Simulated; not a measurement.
Worked calculation: Ellingham lines: oxide stability, oxygen pressures, gas ratios and reactions at interfaces. Computed by a small Python program that keeps every step. Command: `OMP_NUM_THREADS=1 python calculate.py 3003122 3003123 out.jsonl elling walk`. One thread of a shared host (Intel(R) Xeon(R) Processor @ 2.30GHz), about 0.01 s of CPU time with the checks. Intermediate numbers are printed to about 7 digits and carried at full precision; extremes and crossings named in words are read from the listed rows.

dG = dH - T dS with constant dH and dS, pure solids at unit activity unless said otherwise, pressures in bar. The gas reaction is 2 CO + O2 -> 2 CO2. Melting, changes of phase, lower oxides and carbides, which would bend or add lines, are left out.

Inputs (values chosen for the exercise, modelled on WO2 (oxide 1) and SiO2 (oxide 2)):
```
quantity                                      value       unit
dH of oxide 1                                -581.7  kJ/mol O2
dS of oxide 1                                  -176  J/(mol K)
dH of oxide 2                                -901.6  kJ/mol O2
dS of oxide 2                                  -171  J/(mol K)
dH of the gas reaction                         -565  kJ/mol O2
dS of the gas reaction                         -174  J/(mol K)
metal atoms per O2 in oxide 1, n                  1          -
activity of metal 1 in an alloy              0.0038          -
temperature T                                  1325          K
gas ratio supplied, reducing over oxidising   0.013          -
dH of 2 C + O2 -> 2 CO                         -223  kJ/mol O2
dS of 2 C + O2 -> 2 CO                          175  J/(mol K)
```

Reactions per mole of O2: W + O2 -> oxide 1; Si + O2 -> oxide 2. Gas buffer: CO/CO2.

Constants: R = 8.314462618 J/(mol K).

## Free energies and dissociation pressures

dG = dH - T dS; metal and oxide coexist at log10 p(O2) = dG/(R T ln 10).

dG of oxide 1 = -348.5 kJ/mol O2

dG of oxide 2 = -675.025 kJ/mol O2

log10 p(O2) of oxide 1 = -13.73843

log10 p(O2) of oxide 2 = -26.61057

Oxide 2 lies lower, so its metal takes oxygen from the other oxide.

## Displacement at an interface

Metal 2 + oxide 1 -> metal 1 + oxide 2 has dG_x = dG_2 - dG_1 per mole of O2 moved. With metal 1 dissolved at activity a the reaction gains n R T ln a; it is at equilibrium for log10 a* = -dG_x/(n R T ln 10). The lines cross at T_x = (dH_2 - dH_1)/(dS_2 - dS_1).

dG_x, pure metals = -326.525 kJ/mol O2

dG_x at the activity a = -387.9182 kJ/mol O2

log10 a* = 12.87214

Crossing temperature T_x: none between 300 and 2500 K

Metal 2 reduces oxide 1 at any activity of metal 1 up to 1, since a* is not below 1: an interlayer of oxide 2 grows. Compounds of the two metals and mixed oxides are left out and can change the verdict.

## The gas buffer

log10 p(O2) of the gas = dG_gas/(R T ln 10) - 2 log10(ratio); an oxide is in equilibrium with the ratio log10 r* = (dG_gas - dG_oxide)/(2 R T ln 10).

dG of the gas reaction = -334.45 kJ/mol O2

log10 p(O2) of the gas = -9.412441

log10 r* of oxide 1 = 0.2769367

log10 r* of oxide 2 = 6.713006

The gas oxidises both metals. The window for selective oxidation is 6.44 decades of the ratio wide.

## Temperature at which the supplied gas reduces oxide 1; reduction by carbon

With r* the gas ratio in equilibrium with oxide 1 (a higher ratio reduces it), r* = ratio at T_r = (dH_gas - dH_1)/(dS_gas - dS_1 + 2 R ln ratio), given only if between 300 and 2500 K. Carbon reduces oxide 1 at 1 bar of CO above T_C = (dH_C - dH_1)/(dS_C - dS_1); log10 p(CO) at T = (dG_1 - dG_C)/(2 R T ln 10).

T_r: none between 300 and 2500 K

T_C = 1021.937 K

log10 p(CO) = 2.096736

The CO line falls with T because the reaction makes gas, while oxide lines rise, so they cross. Pumping CO down to 1e-6 bar lowers T_C to 618 K, where kinetics, not equilibrium, decide.

## The diagram

dG = dH - T dS for each reaction; the gas line is dG_gas - 2 R T ln(ratio), that is R T ln p(O2) of the supplied gas; the ratio in equilibrium with an oxide is log10 r* = (dG_gas - dG_oxide)/(2 R T ln 10).

Lines (kJ/mol O2):
```
T (K)  oxide 1  oxide 2  supplied gas  log10 r* 1  log10 r* 2
500     -493.7  -816.10     -441.8919   0.8200678    17.66019
650     -467.3  -790.45     -404.9595   0.6187675    13.60284
800     -440.9  -764.80     -368.0270   0.4929548    11.06700
950     -414.5  -739.15     -331.0946   0.4068724     9.33195
1100    -388.1  -713.50     -294.1622   0.3442670     8.07009
1250    -361.7  -687.85     -257.2298   0.2966870     7.11109
1400    -335.3  -662.20     -220.2973   0.2593026     6.35758
1600    -300.1  -628.00     -171.0541   0.2203606     5.57267
```

Oxide 1 is stable in the supplied gas at all these T. Oxide 2 is stable in the supplied gas at all these T. The gap of log10 r* between the oxides goes from 16.8 to 5.4 decades: it is the difference in dG over 2 R T ln 10. Caution: where the gas line lies below dH_C - T dS_C, the line of 2 C + O2 -> 2 CO, as it does in the colder rows at least, a gas at 1 bar of CO would drop soot.

Checks made by the program: the equilibrium ratio against the equilibrium constant of the reduction (relative difference below 1e-10).
